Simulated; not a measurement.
Worked calculation: short-period [001] superlattice in sp3s* tight binding. Values are carried at full precision from step to step, so a last printed digit may differ when a step is redone from the rounded ones.

sp3s* tight binding, nearest neighbours only: anion (a) at 0, cation (c) at a/4 (1,1,1), orbitals s, px, py, pz, s* on each; k in units of 2 pi/a. With phases e_j = exp(i (pi/2) k.n_j) for n = (1,1,1), (1,-1,-1), (-1,1,-1), (-1,-1,1): g0 = (e1+e2+e3+e4)/4, g1 = (e1+e2-e3-e4)/4, g2 = (e1-e2+e3-e4)/4, g3 = (e1-e2-e3+e4)/4. The diagonal holds the levels Esa, Epa, Exa (s*) and Esc, Epc, Exc. Anion-cation block: <sa|sc> = Vss g0; <sa|xc> = Vsapc g1; <xa|sc> = -Vscpa g1; <xa|xc> = Vxx g0; <xa|yc> = <ya|xc> = Vxy g3, <xa|zc> = <za|xc> = Vxy g2, <ya|zc> = <za|yc> = Vxy g1; <s*a|xc> = Vxapc g1; <xa|s*c> = -Vpaxc g1; y and z take g2 and g3 in place of g1; s-s* and s*-s* vanish.

Parameters, chosen for this exercise (A near a published set for InAs, B for GaAs; the strain from their mismatch of about 7 % is left out; not measured data): pA = (-9.555, 0.908, -2.724, 3.712, 7.428, 6.739, -5.605, 1.845, 4.477, 3.035, 5.453, 3.373, 3.907) eV (order Esa, Epa, Esc, Epc, Exa, Exc, Vss, Vxx, Vxy, Vsapc, Vscpa, Vxapc, Vpaxc); pB = (-8.348, 1.041, -2.655, 3.663, 8.593, 6.728, -6.435, 1.954, 5.072, 4.486, 5.798, 4.836, 4.805) eV (the same for B); dEv = 0.26 eV (valence offset: Ev(B) lies this far below Ev(A)); n = 1 (monolayers of A); m = 1 (monolayers of B).

## Band line-up of the two bulk crystals

Edges on the common scale: Ev, the conduction level at Gamma, the minimum on (kx,0,0) for kx from 0.5 to 1, and the level at X.

Edges (eV):
```
crystal       Ev   Gamma  Delta minimum       X
A         0.0000  0.4314         2.2874  2.2874
B        -0.2600  1.2760         1.7761  1.7761
```

For Gamma electrons A is the well, 0.845 eV deep; for X electrons B is, 0.511 eV deep; holes sit in A.

## Shifted levels

Planes alternate anion, cation along [001], a/4 apart; at zero in-plane momentum s, pz, s* form one block. All levels of A are shifted so that its Ev (lower root of [[Epa, Vxx], [Vxx, Epc]]) is 0, and those of B so that its Ev is -dEv. A monolayer is an anion plane and the cation plane above it; an anion between unlike cations takes the mean of the two anion levels; each bond takes the couplings of its cation. Block from an anion to the cation above: U with Vss/2 (s,s), Vsapc/2 (s,z), -Vscpa/2 (z,s), Vxx/2 (z,z), Vxapc/2 (s*,z), -Vpaxc/2 (z,s*); to the cation below: the same with the s-z and s*-z signs reversed. The cell of n + m monolayers is closed with the phase exp(2 pi i q). No spin-orbit coupling. In this block 2 (n + m) levels are filled.

Parameters in the order Esa, Epa, Esc, Epc, Exa, Exc, Vss, Vxx, Vxy, Vsapc, Vscpa, Vxapc, Vpaxc. Find Ev of each set and shift the levels.

Ev before the shift (eV): A -0.0072, B -0.0010

Levels (eV):
```
plane                  s       p      s*
anion A          -9.5478  0.9152  7.4352
cation A         -2.7168  3.7192  6.7462
anion B          -8.6070  0.7820  8.3340
cation B         -2.9140  3.4040  6.4690
interface anion  -9.0774  0.8486  7.8846
```

## The matrix for n = 1, m = 1 at q = 0

Planes in the order a1, c1, a2, c2, ...; the A cations come first.

H (eV), rows sa1, za1, *a1, sc1, zc1, *c1, sa2, za2, *a2, sc2, zc2, *c2 and columns alike:
```
[[-9.077, 0, 0, -2.803, 1.518, 0, 0, 0, 0, -3.217, -2.243, 0],
 [0, 0.849, 0, -2.727, 0.922, -1.954, 0, 0, 0, 2.899, 0.977, 2.402],
 [0, 0, 7.885, 0, 1.687, 0, 0, 0, 0, 0, -2.418, 0],
 [-2.803, -2.727, 0, -2.717, 0, 0, -2.803, 2.727, 0, 0, 0, 0],
 [1.518, 0.922, 1.687, 0, 3.719, 0, -1.518, 0.922, -1.687, 0, 0, 0],
 [0, -1.954, 0, 0, 0, 6.746, 0, 1.954, 0, 0, 0, 0],
 [0, 0, 0, -2.803, -1.518, 0, -9.077, 0, 0, -3.217, 2.243, 0],
 [0, 0, 0, 2.727, 0.922, 1.954, 0, 0.849, 0, -2.899, 0.977, -2.402],
 [0, 0, 0, 0, -1.687, 0, 0, 0, 7.885, 0, 2.418, 0],
 [-3.217, 2.899, 0, 0, 0, 0, -3.217, -2.899, 0, -2.914, 0, 0],
 [-2.243, 0.977, -2.418, 0, 0, 0, 2.243, 0.977, 2.418, 0, 3.404, 0],
 [0, 2.402, 0, 0, 0, 0, 0, -2.402, 0, 0, 0, 6.469]]
```

## Levels of the small cell

Diagonalise (s, pz, s* block of a cell with n = 1, m = 1; px and py are apart). The lowest 4 levels are filled. Give the share of the cation weight of the lowest empty level that lies on the A cations, c1.

levels (eV): [-12.759, -10.228, -7.385, -0.138, 0.821, 1.972, 2.396, 4.552, 6.634, 7.885, 9.650, 10.621]

share on A cations = 0.574

The lowest empty level is number 5, at 0.821 eV.

## Checks

- Cell of two equal monolayers against the bulk levels at Gamma and X: they agree to 1e-10 or better.

A small program; command `OMP_NUM_THREADS=1 python calculate.py 1450088 1450089 out.jsonl`; about 0.4 s on one thread of a shared Intel(R) Xeon(R) Processor @ 2.30GHz.
